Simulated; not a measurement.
# Repeaters on a long line

k repeaters of size h (resistance R0/h, input and output capacitance h C0 each) cut the line into k parts: t = k [0.69 (R0/h)(c Lr/k + 2 h C0) + 0.38 r c (Lr/k)^2 + 0.69 r (Lr/k) h C0]. The best size is h = sqrt(R0 c/(r C0)) for any k. Switched capacitance c Lr + 2 k h C0.

Inputs (values chosen for the exercise): resistance of a unit repeater R0 = 7800 ohm; input capacitance of a unit repeater C0 = 0.046 fF; length of the long line Lr = 400 um.

r = 3416.22 ohm/um
c = 0.0683543 fF/um

The same in every row: best h = 1.842.

Result of one run:
```
k    t at best h (ps)  t at h/2 (ps)  capacitance at best h (fF)  capacitance at h/2 (fF)
127             334.5          374.4                       48.86                    38.10
```

What becomes of these results when the number of repeaters k is changed from 127 to 25, all else the same?

Result of the changed run:
```
k   t at best h (ps)  t at h/2 (ps)  capacitance at best h (fF)  capacitance at h/2 (fF)
25             740.1          780.0                       31.58                    29.46
```

The whole series:
```
k    t at best h (ps)  t at h/2 (ps)  capacitance at best h (fF)  capacitance at h/2 (fF)
1             1.436e4        1.440e4                       27.51                    27.43
25              740.1          780.0                       31.58                    29.46
51              463.4          503.4                       35.98                    31.66
85              368.9          408.8                       41.75                    34.54
127             334.5          374.4                       48.86                    38.10
169             327.5          367.4                       55.98                    41.66
237             337.0          377.0                       67.50                    47.42
339             369.5          409.5                       84.79                    56.07
508             439.3          479.2                       113.4                    70.38
```

The delay goes from 14400 through a minimum of 327 (at k = 169 among the rows listed) to 439 ps; the continuous optimum is k = Lr sqrt(0.38 r c/(1.38 R0 C0)) = 169. At the best row, halving their size costs 12.2 % in delay and saves 25.6 % of the switched capacitance.

A small program, `OMP_NUM_THREADS=1 python calculate.py 2100013 2100014 out.jsonl`; Intel Xeon 2.30GHz, shared host, one thread, about 0.01 s.
